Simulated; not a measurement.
# Interface traps by the conductance method, one level: two studies

MOS capacitor on an n-type substrate; psi is the band bending, negative in depletion; only majority carriers are counted. The traps exchange electrons with the conduction band; their admittance lies in parallel with Cd, and that pair in series with Cox and Rs. w = 2 pi f.

Inputs (values chosen for the exercise); band and dielectric values close to those of 4H silicon carbide:
```
symbol    value      unit                               meaning
T           200         K                           temperature
eps_r      9.76                           relative permittivity
Nd       1.2e17     cm^-3                         donor density
EOT         9.6        nm            equivalent oxide thickness
ps       -0.132         V                      band bending psi
sn      4.1e-16      cm^2   capture cross-section for electrons
vth       1.6e7      cm/s                      thermal velocity
Nt       1.7e11     cm^-2                  density of the level
Rs            0  ohm cm^2          series resistance times area
ft          0.2            occupation of the level at this bias
```

Constants: q = 1.602176634e-19 C, kB = 1.380649e-23 J/K, Vt = kB T/q, eps0 = 8.8541878128e-14 F/cm where lengths are in cm. Results are converted to the units shown.

Each table varies one quantity; the others keep the values above.

## Admittance against frequency

Cox = 3.9 eps0/EOT, LD = sqrt(eps0 eps_r Vt/(q Nd)), u = psi/Vt, Cd = (eps0 eps_r/(sqrt(2) LD)) |exp(u) - 1|/sqrt(exp(u) - u - 1); ns = Nd exp(u); tau = ft/(sn vth ns), Cit = q Nt ft (1 - ft)/Vt. With x = w tau: Gp/w = Cit x/(1 + x^2), Cp = Cd + Cit/(1 + x^2). Z = Rs + 1/(i w Cox) + 1/(Gp + i w Cp); the bridge reads 1/Z = Gm + i w Cm. Ignoring Rs: Gp/w = w Cox^2 Gm/[Gm^2 + w^2 (Cox - Cm)^2].

Admittance against frequency:
```
f (Hz)        x  Gp/w (nF/cm^2)  Cp (nF/cm^2)  Cm (nF/cm^2)  Gm/w (nF/cm^2)  extracted Gp/w (nF/cm^2)
9600    0.03248           8.205         521.5         212.9           1.367                     8.205
21000   0.07106           17.88         520.5         212.8           2.984                     17.88
44000    0.1489           36.83         516.3         212.3           6.199                     36.83
95000    0.3214           73.67         498.1         210.0           12.86                     73.67
2e5      0.6767           117.4         442.3         201.8           23.11                     117.4
4.3e5     1.455           118.0         350.0         182.3           29.50                     118.0
9.3e5     3.147           72.98         292.1         163.7           21.95                     72.98
2e6       6.767           36.57         274.3         156.3           11.73                     36.57
4.3e6     14.55           17.30         270.1         154.4           5.638                     17.30
9.2e6     31.13           8.115         269.2         154.0           2.654                     8.115
2e7       67.67           3.736         269.0         153.9           1.223                     3.736
```

Gp/w goes from 8.20 through a maximum of 118 (at f = 4.3e5 Hz among the rows listed) to 3.74 nF/cm^2; the exact peak is 126 nF/cm^2 at 2.96e5 Hz. Cp falls from 521 towards Cd = 269 nF/cm^2 as the traps cease to follow. Among the rows the measured Gm/w is largest at 4.3e5 Hz.

## Sensitivity to the trap density

Same model as above.

At the peak frequency, f = 2.9554e5 Hz.

Results:
```
Nt (cm^-2)  Cit/Cox  Gp/w (nF/cm^2)  Cm (nF/cm^2)  Gm/w (nF/cm^2)
7.7e9       0.03184           5.726         155.7           1.841
1.9e10      0.07857           14.13         158.5           4.423
4.8e10       0.1985           35.70         165.5           10.44
1.2e11       0.4962           89.24         182.2           22.07
3e11          1.241           223.1         217.5           37.24
7.6e11        3.143           565.2         271.2           41.92
4.8e12        19.85            3570         341.8           15.21
```

Estimate the missing row, Nt = 1.9e12 cm^-2.

Computed row:
```
Nt (cm^-2)  Cit/Cox  Gp/w (nF/cm^2)  Cm (nF/cm^2)  Gm/w (nF/cm^2)
1.9e12        7.857            1413         316.9           29.66
```

With this row back in the table: Gp/w is proportional to Nt, while the reading Gm/w goes from 1.84 through a maximum of 41.9 (at Nt = 7.6e11 among the rows listed) to 15.2 nF/cm^2, as Nt^(0.97) between the first two rows and Nt^(-0.72) between the last two. Once Cit exceeds Cox the oxide limits the signal, and the extraction rests on the small difference Cox - Cm.

A small program, `OMP_NUM_THREADS=1 python calculate.py 2030013 2030014 out.jsonl`; Intel Xeon 2.30GHz, shared host, one thread, about 0.01 s.

Run time: the run behind this took under 0.01 s on one thread of Intel Xeon at 2.3 GHz. The machine was shared with other jobs.
